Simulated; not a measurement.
Gas equilibrium in the Si-H-Cl system over solid silicon: deposition, etching and selectivity: one step, computed by a small program. Command: `OMP_NUM_THREADS=1 python calculate.py 3015936 3015937 out.jsonl sicl walk`. One thread of a shared host (Intel(R) Xeon(R) Processor @ 2.30GHz), about 0.2 s of CPU time with the checks.

Ideal gas over pure silicon; species H2, HCl, SiCl4, SiHCl3, SiH2Cl2, SiCl2; Cl2 and SiH4 are negligible. Pressures in bar.

Problem. Equilibrium constants. K_i = exp[-(dH_i - T dS_i)/(R T)]. Eliminating Cl2 with HCl, a species SiH_a Cl_c has p = K_i K_HCl^(-c) p(HCl)^c p(H2)^((a - c)/2) =: Q_i p(HCl)^c p(H2)^((a - c)/2).

Inputs (values chosen for the exercise, modelled on the Si-H-Cl system): temperature T = 1150 K.

Silicon source: SiHCl3.

dH of formation from Si, H2, Cl2 (kJ/mol): HCl -94.78, SiCl4 -657.1, SiHCl3 -500, SiH2Cl2 -324.1, SiCl2 -171

dS of formation (J/(mol K)): HCl 5.94, SiCl4 -124, SiHCl3 -105, SiH2Cl2 -89.3, SiCl2 36.4

Constants: R = 8.314462618 J/(mol K).

Give: log10 K_i; log10 Q_i.

Solution.

log10 K_i: HCl 4.62, SiCl4 23.37, SiHCl3 17.23, SiH2Cl2 10.06, SiCl2 9.67

log10 Q_i: SiCl4 4.908, SiHCl3 3.380, SiH2Cl2 0.826, SiCl2 0.438
